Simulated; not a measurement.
Worked calculation: low-temperature mobility of a two-dimensional electron gas with static screening. Computed by a small Python program that keeps every step. Command: `OMP_NUM_THREADS=1 python calculate.py 3026403 3026404 out.jsonl twodeg walk`. One thread of a shared host (Intel(R) Xeon(R) Processor @ 2.30GHz), about 0.01 s of CPU time with the checks. Intermediate numbers are printed to about 6 digits and carried at full precision; extremes and crossings named in words are read from the listed rows.

One subband is filled, the gas is degenerate and scatters at the Fermi circle; one permittivity serves on both sides of the interface. All formulas are in SI units, masses times m_0. Piezoelectric and polar phonons are left out, and n_s is taken as set by a gate, independent of N_i.

Inputs (values chosen for the exercise, modelled on a GaAs heterojunction):
```
quantity                                        value    unit
in-plane mass m                                0.0664     m_0
mass across the layer m_z                      0.0679     m_0
permittivity eps                                 13.1       -
valley degeneracy g_v                               1       -
sheet density n_s                             5.1e+12  1/cm^2
depletion charge N_d                          9.2e+10  1/cm^2
roughness height Delta                            0.2      nm
correlation length Lambda                           4      nm
remote charge density N_i                     1.3e+11  1/cm^2
distance d of the charges from the interface       23      nm
density rho                                      5320  kg/m^3
sound velocity v_l                               5220     m/s
deformation potential D_A                          11      eV
temperature T                                      60       K
```

Wave function: Fang-Howard. Roughness spectrum: exponential.

Constants: m_0 = 9.1093837015e-31 kg; e = 1.602176634e-19 C; eps_0 = 8.8541878128e-12 F/m; hbar = 1.054571817e-34 J s; k_B = 1.380649e-23 J/K.

## Fermi circle, screening and layer thickness

k_F = sqrt(2 pi n_s/g_v); E_F = hbar^2 k_F^2/(2 m); q_TF = g_v m e^2/(2 pi eps eps_0 hbar^2); Fang-Howard parameter b = [12 m_z e^2 (N_d + 11 n_s/32)/(eps eps_0 hbar^2)]^(1/3), mean depth 3/b; effective field F = e (N_d + n_s/2)/(eps eps_0).

k_F = 0.566076 1/nm

E_F = 183.867 meV

q_TF = 0.191569 1/nm

b = 0.648343 1/nm

mean depth = 4.62718 nm

effective field F = 0.364941 MV/cm

q_TF/(2 k_F) = 0.17: screening is weak for back-scattering. Caution: E_F exceeds 100 meV in a band of small mass, where non-parabolicity and upper valleys, left out here, matter. Caution: E_F exceeds 1.1 (hbar^2 e^2 F^2/2 m_z)^(1/3), of the order of the first subband spacing (1.75 times that in a triangular well, less with self-consistent band bending), so a second subband may fill.

## The integrands at a few angles

Form factors with u = q/b: screening G(q) = [1 + 9u/8 + 3u^2/8]/(1 + u)^3, remote charge P(q) = exp(-q d)/(1 + u)^3. Dielectric function eps(q) = 1 + q_TF G(q)/q, with q = 2 k_F sin(theta/2). Roughness: <|U|^2> = (e F)^2 S(q), S = pi Delta^2 Lambda^2/(1 + q^2 Lambda^2/2)^(3/2). Remote charges: <|U|^2> = N_i [e^2 P(q)/(2 eps eps_0 q)]^2. The last two columns are (m/(pi hbar^3)) <|U|^2>/eps(q)^2.

Integrands (1e9/(s rad)):
```
theta (degrees)  q (1/nm)         G   eps(q)  roughness  remote charges
5                 0.04938  0.872838  4.38590     56.986     3.69850e+02
15                0.14778  0.689125  1.89335    247.243     1.08709e+00
30                0.29302  0.517824  1.33854    287.463     2.53807e-04
60                0.56608  0.345124  1.11680    134.495     7.43475e-11
90                0.80055  0.265290  1.06348     65.786     2.94067e-16
135               1.04597  0.212415  1.03890     34.328     8.82808e-22
180               1.13215  0.198345  1.03356     27.979     1.07308e-23
```

## Interface roughness

1/tau_t = (m/(pi hbar^3)) int_0^pi (1 - cos theta) <|U|^2>/eps(q)^2 dtheta; the quantum rate 1/tau_q drops the factor (1 - cos theta); 200 Gauss-Legendre points in s with theta = pi s^2, s from 0 to 1; mu = e tau_t/m.

tau_t, roughness = 6.05229 ps

tau_q, roughness = 3.09663 ps

roughness mobility = 160314 cm^2/(V s)

tau_t/tau_q, roughness = 1.95447

k_F Lambda = 2.26.

## Remote charges

The formulas are those given above.

tau_t, charges = 5445.11 ps

tau_q, charges = 4.76091 ps

remote-charge mobility = 1.44231e+08 cm^2/(V s)

tau_t/tau_q, charges = 1143.71

With D = d + 3/b = 27.6 nm, k_F D = 15.64 and q_TF D = 5.29. When both are large, only small angles survive the factor exp(-2 q D) and tau_t/tau_q tends to (2 k_F D)^2, here 978, close to the computed ratio.

## Acoustic phonons

Unscreened deformation potential in equipartition: 1/tau = m D_A^2 k_B T I/(rho v_l^2 hbar^3), I = int |psi|^4 dz = 3 b/16 for the Fang-Howard function (used for both wave-function options); mu = e tau/m. Bloch-Grueneisen temperature T_BG = 2 hbar v_l k_F/k_B.

acoustic mobility = 238029 cm^2/(V s)

T_BG = 45.1407 K

Caution: T is not well above T_BG, where phonon scattering freezes out faster than equipartition says; the acoustic mobility is a lower bound.

## All together

At the Fermi circle the rates add, so 1/mu is the sum; sheet resistance 1/(n_s e mu); mean free path hbar k_F mu/e; the quantum time adds the rates 1/tau_q, with the isotropic acoustic rate e/(m mu).

Mobilities:
```
process           mu (cm^2/(V s))  share of 1/mu (%)
roughness                  160314            59.7151
remote charges        1.44231e+08          0.0663738
acoustic phonons           238029            40.2185
```

mobility mu = 95731.9 cm^2/(V s)

sheet resistance = 12.7839 ohm

mean free path = 3566.96 nm

Dingle ratio tau_t/tau_q = 2.32843

The largest single share of 1/mu (60 %) belongs to roughness: the field presses the gas against the interface, and the rate goes as F^2. The Dingle ratio of 2.33 lies between the short-range and smooth limits.

Checks made by the program: angular integral against adaptive quadrature (relative difference below 1e-10).
